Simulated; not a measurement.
Heavy doping: band filling, gap narrowing, band tails and the effective intrinsic density. Inputs raised by 10 %, one at a time. Computed by a small Python program. Command: `OMP_NUM_THREADS=1 python calculate.py 3028453 3028454 out.jsonl gapnarrow sens`. One thread of a shared host (Intel(R) Xeon(R) Processor @ 2.30GHz), about 0.06 s of CPU time with the checks.

An n-type crystal above its Mott density, with all dopants ionised: n = N_D - N_A, ionised centres N_I = N_D + N_A. Valleys are taken as spherical with mass m_e.

Inputs (values chosen for the exercise, modelled on InP):

| quantity | value | unit |
|---|---|---|
| gap E_g | 1.35 | eV |
| electron mass m_e | 0.077 | m_0 |
| valleys M_c | 1 | - |
| hole mass m_h | 0.616 | m_0 |
| dielectric constant eps | 12 | - |
| donor density N_D | 5.8e+18 | cm^-3 |
| compensation ratio N_A/N_D | 0 | - |
| temperature T | 77 | K |

Conduction band: non-parabolic (Kane).

Constants: a_0 = 0.529177210903 angstrom; Ry = 13.605693123 eV; k_B = 8.617333262e-05 eV/K; hbar^2/(2 m_0) = 3.80998212 eV angstrom^2; e = 1.602176634e-19 C; eps_0 = 8.8541878128e-12 F/m; e^2/(4 pi eps_0) = 14.39964548 eV angstrom.

Method:
- n = N_D (1 - ratio); Ry* = Ry m_e/eps^2, a* = a_0 eps/m_e; r_s = (3/(4 pi n))^(1/3)/a*; k_F = (3 pi^2 n/M_c)^(1/3); Mott density (0.26/a*)^3.
- n = M_c (1/(2 pi^2)) (m_e/(hbar^2/2m_0))^(3/2) int sqrt(E (1 + aE)) (1 + 2 aE) f dE with a = (1 - m_e)^2/E_g, f = 1/(1 + exp((E - E_F)/k_B T)); trapezoid rule in t = sqrt(E/k_B T), step 0.02 up to 12; E_F by bisection from the band edge.
- At T = 0, E_F (1 + a E_F) = (hbar^2/2m_0) k_F^2/m_e; dn/dE_F uses f (1 - f)/k_B T in place of f.
- Screening: q^2 = (e/(eps eps_0)) dn/dE_F. Exchange lowers the conduction band by (1/pi) k_F e^2/(4 pi eps_0 eps) (T = 0 Hartree-Fock at k_F, taken as a rigid shift). Screening raises the valence band by (q/2) e^2/(4 pi eps_0 eps) (static Coulomb hole). The narrowing is the sum; electron correlation and carrier-ion shifts are left out. Root-mean-square potential of randomly placed ions: V_rms = (e^2/(4 pi eps_0 eps)) sqrt(2 pi N_I/q).
- Absorption edge of a direct gap, from the valence band at k_F (T = 0 value) to the Fermi level: E_g - narrowing + E_F + (hbar^2/2m_0) k_F^2/m_h, k_F = (3 pi^2 n)^(1/3); the shift is the edge less E_g. n p/n_i^2 = exp(narrowing/k_B T) x (n/N) exp(-E_F/k_B T), N being the limit of n exp(-E_F/k_B T) far below the edge (taken at E_F = -12 k_B T); apparent narrowing = k_B T ln(n p/n_i^2).

Runs:

| input moved | from | to | gap narrowing (meV) | screening length 1/q (angstrom) | V_rms (meV) | shift of the absorption edge (meV) |
|---|---|---|---|---|---|---|
| base run | - | - | 40.283 | 31.492 | 40.652 | 118.90 |
| donor density N_D (cm^-3) | 5.8e+18 | 6.38e+18 | 41.363 | 30.853 | 42.201 | 127.57 |
| electron mass m_e (m_0) | 0.077 | 0.0847 | 41.060 | 30.258 | 39.847 | 106.37 |
| dielectric constant eps | 12 | 13.2 | 35.815 | 33.030 | 37.847 | 123.37 |
| temperature T (K) | 77 | 84.7 | 40.279 | 31.499 | 40.656 | 118.83 |
| hole mass m_h (m_0) | 0.616 | 0.6776 | 40.283 | 31.492 | 40.652 | 117.16 |
| gap E_g (eV) | 1.35 | 1.485 | 40.161 | 31.694 | 40.782 | 120.00 |

Exponents ln(y'/y) / ln(x'/x):

| input | gap narrowing | screening length 1/q | V_rms | shift of the absorption edge |
|---|---|---|---|---|
| donor density N_D | 0.278 | -0.215 | 0.392 | 0.738 |
| electron mass m_e | 0.201 | -0.420 | -0.210 | -1.169 |
| dielectric constant eps | -1.234 | 0.500 | -0.750 | 0.387 |
| temperature T | -0.001 | 0.002 | 0.001 | -0.006 |
| hole mass m_h | 0.000 | 0.000 | 0.000 | -0.154 |
| gap E_g | -0.032 | 0.067 | 0.034 | 0.097 |

Among the inputs moved here: gap narrowing answers most in size to dielectric constant eps (exponent -1.234), next to donor density N_D (+0.278); its exponent is below 0.0005 for hole mass m_h. Screening length 1/q answers most in size to dielectric constant eps (exponent +0.500), next to electron mass m_e (-0.420); its exponent is below 0.0005 for hole mass m_h. Its exponent +0.002 in temperature T: degenerate screening does not depend on T. V_rms answers most in size to dielectric constant eps (exponent -0.750), next to donor density N_D (+0.392); its exponent is below 0.0005 for hole mass m_h. Shift of the absorption edge answers most in size to electron mass m_e (exponent -1.169), next to donor density N_D (+0.738).

Caution (all rows): the screening length is well below a*, where static Thomas-Fermi screening overstates the Coulomb hole.
